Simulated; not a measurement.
Worked calculation: self-consistent Fermi level with native defects, at growth and after a quench. Computed by a small Python program that keeps every step. Command: `OMP_NUM_THREADS=1 python calculate.py 3001421 3001422 out.jsonl scfermi walk`. One thread of a shared host (Intel(R) Xeon(R) Processor @ 2.30GHz), about 0.07 s of CPU time with the checks. Intermediate numbers are printed to about 7 digits and carried at full precision; extremes and crossings named in words are read from the listed rows.

Energies are counted from the top of the valence band (VBM); when the gap shrinks with temperature the conduction band moves and the levels stay. The added dopant is taken as fully ionised. D and A draw on one reservoir with opposite signs, as the two vacancies of a compound do.

Inputs (values chosen for the exercise, with bands modelled on ZnO): gap E_g at 300 K = 3.42 eV; slope -dE_g/dT above 300 K = 0.00048 eV/K; electron mass m_e = 0.276 m_0; valleys M_c = 1; hole mass m_h = 0.821 m_0; E_f of the neutral native donor D = 3.151 eV; E_f of the neutral native acceptor A = 1.922 eV; shift s of the chemical potential = 0.031 eV; site density N_s = 2.6e+22 cm^-3; dopant density N_X = 1.2e+19 cm^-3; growth temperature T_g = 1310 K; temperature of use T = 400 K.

Added shallow dopant: acceptor.

levels of D above the VBM, most positive state first (eV): [2.04]

levels of A above the VBM, (0/-1) first (eV): [1.2, 1.85]

Constants: m_0 = 9.1093837015e-31 kg; k_B = 1.380649e-23 J/K; h = 6.62607015e-34 J s; k_B = 8.617333262e-05 eV/K.

## Formation energies at E_F = 0

E_f(D, 0) = input + s and E_f(A, 0) = input - s; E_f(q, E_F = 0) follows from the levels, eps(q/q-1) = E_f(q - 1) - E_f(q) at E_F = 0.

E_f(q, E_F = 0) (eV): D(+1) 1.142, D(0) 3.182, A(0) 1.891, A(-1) 3.091, A(-2) 4.941

## Bands at growth

E_g(T) = E_g - slope x max(0, T - 300 K). N_c = 2 M_c (2 pi m_e k_B T/h^2)^(3/2) and N_v = 2 (2 pi m_h k_B T/h^2)^(3/2), masses in units of m_0. At growth T = T_g.

E_g(T_g) = 2.9352 eV

N_c(T_g) = 3.320173e+19 cm^-3

N_v(T_g) = 1.703381e+20 cm^-3

k_B T_g = 0.1128871 eV

## Charges across the gap at T_g

n = N_c F_1/2((E_F - E_g)/k_B T), p = N_v F_1/2(-E_F/k_B T). F_1/2(eta) = (2/sqrt(pi)) int_0^infinity sqrt(x)/(1 + exp(x - eta)) dx, by the trapezoid rule in t = sqrt(x) with step 0.02 up to t = 12 (for eta < -12 by exp(eta) - exp(2 eta)/2^(3/2)). In equilibrium c_q = N_s exp(-(E_f(q, 0) + q E_F)/k_B T). Net charge = p - n + sum q c_q - N_X; the log ratio is ln(positive charge/negative charge). Entries near or above N_s lie outside the dilute limit and only show that E_F cannot go there.

Densities (cm^-3):
```
E_F (eV)             n             p   charge on D   charge on A  log ratio
0.147     6.230346e+08  4.242924e+19  2.857495e+17  1.227263e+11    1.26964
0.587     3.070875e+10  9.379595e+17  5.797431e+15  6.049221e+12   -2.54279
1.027     1.513603e+12  1.906612e+16  1.176212e+14  2.985584e+14   -6.43862
1.468     7.526772e+13  3.834265e+14  2.365313e+12  1.583201e+16  -10.34644
1.908     3.709727e+15  7.779158e+12  4.798866e+10  3.173923e+18  -14.47774
2.348     1.825009e+17  1.578275e+11  9.736183e+08  5.971411e+21  -24.35239
2.788     8.256701e+18  3.202084e+09  1.975326e+07  1.442124e+25  -36.03753
```

## Equilibrium at growth

E_F is the root of the log ratio, by 50 bisections between -0.5 eV and E_g + 0.5 eV.

E_F at growth = 0.2973960 eV

n at growth = 2.361073e+09 cm^-3

p at growth = 1.192460e+19 cm^-3

Defects at growth:
```
state  E_f (eV)     c (cm^-3)
D(+1)  1.439396  7.540295e+16
D(0)   3.182000  1.490437e+10
A(0)   1.891000  1.380371e+15
A(-1)  2.793604  4.650875e+11
A(-2)  4.346208  4.947891e+05
```

total D = 7.540297e+16 cm^-3

total A = 1.380836e+15 cm^-3

The largest part of the positive charge comes from holes (99 %) and that of the negative charge from the dopant (100 %).

## After the quench to T

After a quench the totals of D and A stay as grown, and each is shared among its charge states with weights exp(-(E_f(q, 0) + q E_F)/k_B T).

E_F after the quench = 0.02529552 eV

n after the quench = 3.817009e-24 cm^-3

p after the quench = 1.192460e+19 cm^-3

Frozen defects:
```
state     c (cm^-3)  share of its total
D(+1)  7.540297e+16        1.000000e+00
D(0)   3.113359e-09        4.128961e-26
A(0)   1.380836e+15        1.000000e+00
A(-1)  2.185330e+00        1.582614e-15
A(-2)  2.234871e-23        1.618491e-38
```

The material is p-type with 1.19e19 carriers per cm^3. Carriers of the sign that the dopant should give amount to 99 % of its density. Caution: in a wide-gap host the dopant, above all an acceptor, may be only partly ionised at the temperature of use; the carrier density is then overstated.

## Slow cooling against a quench

Each E_F by bisection; full equilibrium lets the defects form and vanish at every T.

Two histories (densities in cm^-3):
```
T (K)  E_F, equilibrium (eV)             n             p   all defects  E_F, frozen (eV)     n, frozen     p, frozen
1130               0.2338721  9.809771e+06  1.198101e+19  1.908949e+16         0.2343459  9.857613e+06  1.192460e+19
950                0.1744425  5.613447e+03  1.199730e+19  2.701440e+15         0.1749601  5.649048e+03  1.192460e+19
760                0.1165722  5.304986e-02  1.199988e+19  1.172324e+14         0.1170074  5.340359e-02  1.192460e+19
580                0.0672979  1.060941e-09  1.200000e+19  8.073359e+11         0.0676394  1.068214e-09  1.192460e+19
400                0.0250466  3.789548e-24  1.200000e+19  5.138459e+07         0.0252955  3.817009e-24  1.192460e+19
```

At 400 K equilibrium would leave 5.14e7 defects per cm^3 against 7.68e16 frozen in, and E_F is the same within 1 meV. The majority density of the quenched sample is 0.99 times the equilibrium one. Real samples lie between, set by the temperature at which diffusion stops. In so wide a gap the dopant may be only partly ionised at the temperature of use; these carrier densities are then overstated.

Checks made by the program: neutrality at growth (relative difference below 1e-10).
